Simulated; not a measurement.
From one set of inputs to another, one input at a time: sublimation growth of silicon carbide: vapour species, transport through an inert gas, growth rate and heat balance. Computed by a small Python program. Command: `OMP_NUM_THREADS=1 python calculate.py 3120125 3120126 out.jsonl pvt ladder`. One thread of a shared host (Intel(R) Xeon(R) Processor @ 2.30GHz), about 0.01 s of CPU time with the checks.

One-dimensional transport from source to seed; both surfaces are in equilibrium with SiC and carbon. Silicon is in excess in the vapour, so the carbon flux sets the growth. Molar volume of SiC 12.47 cm^3/mol; masses 28.09, 68.18 and 52.11 g/mol for Si, Si2C and SiC2.

The inputs printed are set A. Inputs not listed in the table keep their values of set A, so the rows need not describe a real material.

Inputs (values chosen for the exercise, of the order of those over SiC in contact with graphite):
```
quantity                         value    unit
A(Si)                            12.82       -
B(Si)                            27540       K
A(Si2C)                          14.85       -
B(Si2C)                          34200       K
A(SiC2)                          15.12       -
B(SiC2)                          34030       K
seed temperature T                2530       K
source less seed temperature        41       K
gap L                              2.4      cm
inert gas pressure p              9800      Pa
diffusivity at 273 K and 1e5 Pa  0.085  cm^2/s
temperature exponent of D         1.74       -
sticking coefficient alpha           1       -
boule length                      0.59      cm
```

Constants: k_B = 1.380649e-23 J/K; u = 1.6605390666e-27 kg; N_A = 6.02214076e+23 1/mol.

Method:
- log10(p_i/Pa) = A_i - B_i/T.
- Si/C = (p_Si + 2 p_Si2C + p_SiC2)/(p_Si2C + 2 p_SiC2); the carbon carried is p_Si2C + 2 p_SiC2.
- D = D0 (T_m/273)^n (1e5/p) at the mean temperature T_m. Flux of species i: J_i = (p_source - p_seed)/(R_d + R_i), R_d = k_B T_m L/D, R_i = 2 sqrt(2 pi m_i k_B T_m)/alpha for the two surfaces. Growth rate = (J_Si2C + 2 J_SiC2) V_m/N_A.
- Excess silicon = (J_Si + 2 J_Si2C + J_SiC2)/(J_Si2C + 2 J_SiC2) - 1.

Each row keeps all changes above it:
```
input moved                                from    to  Si/C in the vapour at the seed  excess silicon per SiC grown  R_d/R_i for SiC2
set A                                         -     -                          1.5292                       0.35744            721.21
diffusivity at 273 K and 1e5 Pa (cm^2/s)  0.085  0.11                          1.5292                       0.35749            557.30
boule length (cm)                          0.59   1.6                          1.5292                       0.35749            557.30
inert gas pressure p (Pa)                  9800  5400                          1.5292                       0.35769            307.08
source less seed temperature (K)             41    29                          1.5292                       0.36655            307.98
gap L (cm)                                  2.4   4.3                          1.5292                       0.36635            551.80
```

Which inputs carry the difference?

Excess silicon per SiC grown goes from 0.357 to 0.366, a factor 1.025 in all. The largest single move comes from source less seed temperature (a factor 1.025). R_d/R_i for SiC2 goes from 721 to 552, a factor 0.765 in all. The largest single move comes from inert gas pressure p (a factor 0.551), and gap L works against it (a factor 1.79). The single moves hold for this order of the switches; the total does not depend on the order.

Extremes, crossings and ranges named in words are read from the listed rows.
